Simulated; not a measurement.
X-ray photoelectron analysis of a thin oxide on a semiconductor: attenuation lengths, thickness, angle series and band offsets. From one set of inputs to another, one input at a time. Computed by a small Python program. Command: `OMP_NUM_THREADS=1 python calculate.py 3114095 3114096 out.jsonl xps ladder`. One thread of a shared host (Intel(R) Xeon(R) Processor @ 2.30GHz), about 0.01 s of CPU time with the checks.

The same element is seen in the oxide and in the substrate, at nearly the same kinetic energy; films are flat and uniform, and the work function is ignored.

The inputs printed are set A. Set A is modelled on SiO2 on silicon; the values taken over come from a set modelled on SiO2 on 4H-SiC. Inputs not listed in the table keep their values of set A, so the rows need not describe a real material.

Inputs (values chosen for the exercise, modelled on SiO2 on silicon):
```
quantity                                           value     unit
photon energy                                     1486.6       eV
binding energy of the core level                    99.4       eV
oxide density                                       2.16   g/cm^3
oxide formula mass                                 60.08    g/mol
valence electrons per oxide formula                   16        -
oxide gap                                           9.01       eV
substrate density                                   2.33   g/cm^3
substrate formula mass                             28.09    g/mol
valence electrons per substrate formula                4        -
substrate gap                                       1.12       eV
oxide thickness d                                    1.1       nm
emission angle from the normal                        60  degrees
attenuation length over inelastic mean free path    0.93        -
carbon overlayer                                    0.29       nm
counts in the two peaks together                   10000        -
valence band offset used to make the data           4.38       eV
core level less valence band top, substrate        98.92       eV
core level less valence band top, thick oxide      98.23       eV
field in the oxide                                  0.41    MV/cm
```

Method:
- TPP-2M: lambda = E/(E_p^2 [b ln(c E) - C/E + D/E^2]) in angstrom, E_p = 28.8 sqrt(N_v rho/M), b = -0.10 + 0.944/sqrt(E_p^2 + E_g^2) + 0.069 rho^0.1, c = 0.191/sqrt(rho), U = N_v rho/M, C = 1.97 - 0.91 U, D = 53.4 - 20.8 U, with E = photon energy less binding energy in eV.
- Attenuation length L = factor x lambda.
- R_0 = (rho_o/M_o) L_o/((rho_s/M_s) L_s); peak ratio R = I_ox/I_sub = R_0 [exp(d/(L_o cos theta)) - 1]; hence d = L_o cos theta ln(1 + R/R_0). A carbon layer weakens both peaks alike, by exp(-d_C/(L_o cos theta)) if its L is taken equal to L_o. This R_0 leaves out intrinsic losses from the substrate peak, so calibrated values can be larger.
- With x = d/(L_o cos theta): d ln d/d ln R = (1 - exp(-x))/x = -d ln d/d ln R_0; counting error of R = 1/sqrt(N f (1 - f)), f the oxide share, which times the sensitivity gives that of d; an angle error adds tan(theta) d theta; d is proportional to L_o at fixed R_0. Assumed errors: 5 % in R_0, 1 degree, 5 % in L_o.
- Valence band offset = (E_core - E_v)(substrate) - (E_core - E_v)(oxide) + (core level separation at the interface, oxide less substrate). The separation is made here from the given offset; a uniform field F that raises the binding energy towards the surface shifts the oxide peak by e F <z>, <z> = d/(1 - exp(-x)) - d/x, x = d/(L_o cos theta), being the mean distance from the interface. Conduction band offset = oxide gap - substrate gap - valence band offset.

Each row keeps all changes above it:
```
input moved                                        from     to  ratio R  apparent valence band offset (eV)  counting error of d (%)
set A                                                 -      -    0.456                              4.405                    1.619
oxide density (g/cm^3)                             2.16   2.19    0.462                              4.405                    1.613
field in the oxide (MV/cm)                         0.41   0.69    0.462                              4.422                    1.613
attenuation length over inelastic mean free path   0.93   0.88    0.498                              4.422                    1.568
oxide gap (eV)                                     9.01   9.03    0.498                              4.422                    1.568
emission angle from the normal (degrees)             60     15    0.218                              4.420                    2.220
counts in the two peaks together                  10000  70000    0.218                              4.420                    0.839
oxide thickness d (nm)                              1.1    6.6    3.494                              4.679                    0.395
```

Ratio R goes from 0.456 to 3.49, a factor 7.67 in all. The largest single move comes from oxide thickness d (a factor 16.0), and emission angle from the normal works against it (a factor 0.438). Apparent valence band offset goes from 4.40 to 4.68, a factor 1.06 in all. The largest single move comes from oxide thickness d (a factor 1.06). Counting error of d goes from 1.62 to 0.395, a factor 0.244 in all. The largest single move comes from counts in the two peaks together (a factor 0.378), and emission angle from the normal works against it (a factor 1.42). The single moves hold for this order of the switches; the total does not depend on the order.

Caution (rows set A, oxide density, field in the oxide, attenuation length over inelastic mean free path, oxide gap): beyond about 60 degrees elastic scattering and roughness make a single attenuation length unreliable.

Extremes, crossings and ranges named in words are read from the listed rows.
